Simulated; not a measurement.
Inside a calculation. Method: Hueckel theory of the pi electrons with the omega technique, for the molecule c1ccc2occc2c1 (SMILES; centres numbered as the heavy atoms are written). Computed by a small Python program that keeps every step. Settings: charge = 0, omega = 1.0, damping = 0. Command: `OMP_NUM_THREADS=1 python calculate.py 28691 28692 out.jsonl` (the two numbers bound the seeds that draw the settings). One thread of a shared host (Intel(R) Xeon(R) Processor @ 2.60GHz), about 0.01 s of CPU time with the checks.

## The Hueckel matrix

Centres:
```
centre  z_r, pi electrons of the neutral centre        h
1C                                            1  0.00000
2C                                            1  0.00000
3C                                            1  0.00000
4C                                            1  0.00000
5O                                            2  2.00000
6C                                            1  0.00000
7C                                            1  0.00000
8C                                            1  0.00000
9C                                            1  0.00000
```

Bonds:
```
i  j        k
1  2        1
2  3        1
3  4        1
4  5  0.80000
5  6  0.80000
6  7        1
7  8        1
8  9        1
9  1        1
8  4        1
```

H_rr = alpha + h_r beta, H_rs = k_rs beta for bonded centres.

Hueckel matrix in units of beta (H = alpha + beta A):
```
         1C       2C       3C       4C       5O       6C       7C       8C
1C  0.00000  1.00000  0.00000  0.00000  0.00000  0.00000  0.00000  0.00000
2C  1.00000  0.00000  1.00000  0.00000  0.00000  0.00000  0.00000  0.00000
3C  0.00000  1.00000  0.00000  1.00000  0.00000  0.00000  0.00000  0.00000
4C  0.00000  0.00000  1.00000  0.00000  0.80000  0.00000  0.00000  1.00000
5O  0.00000  0.00000  0.00000  0.80000  2.00000  0.80000  0.00000  0.00000
6C  0.00000  0.00000  0.00000  0.00000  0.80000  0.00000  1.00000  0.00000
7C  0.00000  0.00000  0.00000  0.00000  0.00000  1.00000  0.00000  1.00000
8C  0.00000  0.00000  0.00000  1.00000  0.00000  0.00000  1.00000  0.00000
9C  1.00000  0.00000  0.00000  0.00000  0.00000  0.00000  0.00000  1.00000

         9C
1C  1.00000
2C  0.00000
3C  0.00000
4C  0.00000
5O  0.00000
6C  0.00000
7C  0.00000
8C  1.00000
9C  0.00000
```

## Orbitals, round 1

pi electrons, sum of z_r less the charge = 10

Diagonalise; E = alpha + x beta with beta < 0, so the largest x are filled first; degenerate levels share their electrons. P = sum n_i c_ri c_si; each orbital has its largest coefficient positive (the first on a tie).

x values: 2.72124  1.89837  1.35302  0.89336  0.62122  -0.80791  -1.08306  -1.44874  -2.14750

occupations: 2.00000  2.00000  2.00000  2.00000  2.00000  0.00000  0.00000  0.00000  0.00000

coefficients:
```
        MO1       MO2       MO3       MO4       MO5       MO6       MO7       MO8
1C  0.08195  -0.42225  -0.20458   0.53372   0.00829  -0.04860   0.55220   0.27488
2C  0.09525  -0.37227  -0.44701   0.11128   0.38480  -0.39814  -0.21272  -0.43958
3C  0.17725  -0.28445  -0.40024  -0.43430   0.23076   0.37027  -0.32181   0.36196
4C  0.38709  -0.16773  -0.09451  -0.49927  -0.24145   0.09900   0.56126  -0.08480
5O  0.76303   0.44850  -0.20315   0.24431  -0.17077  -0.18183  -0.18902   0.11961
6C  0.30082   0.11075   0.25881   0.16132   0.53576   0.53921   0.16720  -0.43083
7C  0.20818  -0.14855   0.51270  -0.05133   0.46944  -0.29017  -0.02987   0.52847
8C  0.26570  -0.39276   0.43488  -0.20718  -0.24414  -0.30478  -0.13485  -0.33479
9C  0.12775  -0.42932   0.17021   0.36552  -0.37965   0.43741  -0.38534   0.04135

         MO9
1C   0.32460
2C  -0.30834
3C   0.33755
4C  -0.41656
5O   0.05846
6C   0.11346
7C  -0.29043
8C   0.51023
9C  -0.38875
```

charge and bond-order matrix P:
```
          1C        2C        3C        4C        5O        6C        7C        8C
1C   1.02358   0.63806  -0.02673  -0.29318   0.08737   0.03096  -0.09721  -0.02789
2C   0.63806   1.01587   0.68430  -0.01382  -0.08400   0.19169   0.04175  -0.27975
3C  -0.02673   0.68430   1.02877   0.63054  -0.11306  -0.05640   0.00915   0.03681
4C  -0.29318  -0.01382   0.63054   0.98895   0.31718  -0.27299  -0.06135   0.58002
5O   0.08737  -0.08400  -0.11306   0.31718   1.82697   0.34910  -0.20928  -0.14139
6C   0.03096   0.19169  -0.05640  -0.27299   0.34910   0.96561   0.84418  -0.03048
7C  -0.09721   0.04175   0.00915  -0.06135  -0.20928   0.84418   1.10255   0.46530
8C  -0.02789  -0.27975   0.03681   0.58002  -0.14139  -0.03048   0.46530   1.03300
9C   0.69773  -0.01902  -0.33942   0.02910   0.04895  -0.21901  -0.03869   0.58709

          9C
1C   0.69773
2C  -0.01902
3C  -0.33942
4C   0.02910
5O   0.04895
6C  -0.21901
7C  -0.03869
8C   0.58709
9C   1.01470
```

## Omega technique, round 1

h_r = h_r(0) + omega q_r, omega = 1, with q_r = z_r - P_rr.

matrix after round 1:
```
          1C        2C        3C       4C       5O       6C        7C        8C
1C  -0.02358   1.00000   0.00000  0.00000  0.00000  0.00000   0.00000   0.00000
2C   1.00000  -0.01587   1.00000  0.00000  0.00000  0.00000   0.00000   0.00000
3C   0.00000   1.00000  -0.02877  1.00000  0.00000  0.00000   0.00000   0.00000
4C   0.00000   0.00000   1.00000  0.01105  0.80000  0.00000   0.00000   1.00000
5O   0.00000   0.00000   0.00000  0.80000  2.17303  0.80000   0.00000   0.00000
6C   0.00000   0.00000   0.00000  0.00000  0.80000  0.03439   1.00000   0.00000
7C   0.00000   0.00000   0.00000  0.00000  0.00000  1.00000  -0.10255   1.00000
8C   0.00000   0.00000   0.00000  1.00000  0.00000  0.00000   1.00000  -0.03300
9C   1.00000   0.00000   0.00000  0.00000  0.00000  0.00000   0.00000   1.00000

          9C
1C   1.00000
2C   0.00000
3C   0.00000
4C   0.00000
5O   0.00000
6C   0.00000
7C   0.00000
8C   1.00000
9C  -0.01470
```

## Orbitals, round 2

As before.

x values: 2.82601  1.91044  1.32004  0.89054  0.60730  -0.81369  -1.08700  -1.48179  -2.17185

occupations: 2.00000  2.00000  2.00000  2.00000  2.00000  0.00000  0.00000  0.00000  0.00000

coefficients:
```
        MO1       MO2       MO3       MO4       MO5       MO6       MO7       MO8
1C  0.06225   0.41620  -0.21098   0.53567   0.00131  -0.02566   0.55015   0.29076
2C  0.07624   0.37200  -0.45444   0.11851   0.37873  -0.40528  -0.18499  -0.44885
3C  0.15443   0.30039  -0.39611  -0.42826   0.23470   0.34900  -0.35200   0.36722
4C  0.36461   0.21052  -0.07984  -0.51221  -0.22945   0.13134   0.55749  -0.08473
5O  0.80859  -0.39725  -0.18447   0.22182  -0.16893  -0.17871  -0.17372   0.10812
6C  0.29538  -0.08012   0.27653   0.15662   0.56006   0.53587   0.15043  -0.40922
7C  0.17771   0.16749   0.50309  -0.04337   0.45601  -0.31149  -0.02972   0.53396
8C  0.22506   0.41727   0.43917  -0.19968  -0.23637  -0.31436  -0.12118  -0.32723
9C  0.10114   0.43294   0.17097   0.37116  -0.37791   0.42556  -0.40005   0.02486

         MO9
1C   0.32183
2C  -0.30309
3C   0.33162
4C  -0.40760
5O   0.05294
6C   0.12008
7C  -0.30729
8C   0.51578
9C  -0.38830
```

charge and bond-order matrix P:
```
          1C        2C        3C        4C        5O        6C        7C        8C
1C   1.01712   0.63885  -0.02179  -0.29504   0.08503   0.02265  -0.09600  -0.02450
2C   0.63885   1.01639   0.68333  -0.01041  -0.07999   0.19545   0.02959  -0.28075
3C  -0.02179   0.68333   1.01895   0.63335  -0.11207  -0.04723   0.00814   0.03236
4C  -0.29504  -0.01041   0.63335   0.99728   0.30212  -0.27995  -0.04506   0.58270
5O   0.08503  -0.07999  -0.11207   0.30212   1.84678   0.31958  -0.20459  -0.13831
6C   0.02265   0.19545  -0.04723  -0.27995   0.31958   1.01667   0.85358  -0.01833
7C  -0.09600   0.02959   0.00814  -0.04506  -0.20459   0.85358   1.04512   0.46340
8C  -0.02450  -0.28075   0.03236   0.58270  -0.13831  -0.01833   0.46340   1.02677
9C   0.69749  -0.01613  -0.33940   0.02193   0.04885  -0.22212  -0.02385   0.58742

          9C
1C   0.69749
2C  -0.01613
3C  -0.33940
4C   0.02193
5O   0.04885
6C  -0.22212
7C  -0.02385
8C   0.58742
9C   1.01494
```

## Omega technique, round 2

As before.

matrix after round 2:
```
          1C        2C        3C       4C       5O        6C        7C        8C
1C  -0.01712   1.00000   0.00000  0.00000  0.00000   0.00000   0.00000   0.00000
2C   1.00000  -0.01639   1.00000  0.00000  0.00000   0.00000   0.00000   0.00000
3C   0.00000   1.00000  -0.01895  1.00000  0.00000   0.00000   0.00000   0.00000
4C   0.00000   0.00000   1.00000  0.00272  0.80000   0.00000   0.00000   1.00000
5O   0.00000   0.00000   0.00000  0.80000  2.15322   0.80000   0.00000   0.00000
6C   0.00000   0.00000   0.00000  0.00000  0.80000  -0.01667   1.00000   0.00000
7C   0.00000   0.00000   0.00000  0.00000  0.00000   1.00000  -0.04512   1.00000
8C   0.00000   0.00000   0.00000  1.00000  0.00000   0.00000   1.00000  -0.02677
9C   1.00000   0.00000   0.00000  0.00000  0.00000   0.00000   0.00000   1.00000

          9C
1C   1.00000
2C   0.00000
3C   0.00000
4C   0.00000
5O   0.00000
6C   0.00000
7C   0.00000
8C   1.00000
9C  -0.01494
```

## Convergence

Each round sets h_r = h_r(0) + omega (z_r - P_rr), keeping the share named as damping of the old diagonal; repeat until output and input diagonals agree to 1e-6.

Rounds:
```
round   sum n x  largest |h(out) - h(in)|
1      14.97443                  1.73e-01
2      15.10867                  5.74e-02
3      15.09652                  4.50e-02
4      15.09568                  3.71e-02
5      15.09710                  3.04e-02
6      15.09576                  2.52e-02
7      15.09675                  2.10e-02
8      15.09590                  1.76e-02
9      15.09655                  1.49e-02
10     15.09599                  1.27e-02
11     15.09643                  1.09e-02
12     15.09605                  9.36e-03
13     15.09636                  8.09e-03
14     15.09609                  7.01e-03
15     15.09631                  6.10e-03
16     15.09612                  5.32e-03
17     15.09628                  4.66e-03
18     15.09614                  4.08e-03
19     15.09626                  3.58e-03
20     15.09615                  3.15e-03
21     15.09625                  2.77e-03
22     15.09616                  2.44e-03
23     15.09623                  2.15e-03
24     15.09617                  1.89e-03
25     15.09623                  1.67e-03
26     15.09618                  1.47e-03
27     15.09622                  1.30e-03
28     15.09618                  1.15e-03
29     15.09621                  1.02e-03
30     15.09618                  8.97e-04
31     15.09621                  7.93e-04
32     15.09619                  7.01e-04
33     15.09621                  6.19e-04
34     15.09619                  5.48e-04
35     15.09621                  4.84e-04
36     15.09619                  4.28e-04
37     15.09620                  3.79e-04
38     15.09619                  3.35e-04
39     15.09620                  2.96e-04
40     15.09619                  2.62e-04
```

Not converged within 40 rounds: the residual falls steadily but slowly, by a factor of about 0.88 a step. Reruns: damping 0.5: converged in 17; damping 0.8: not converged.
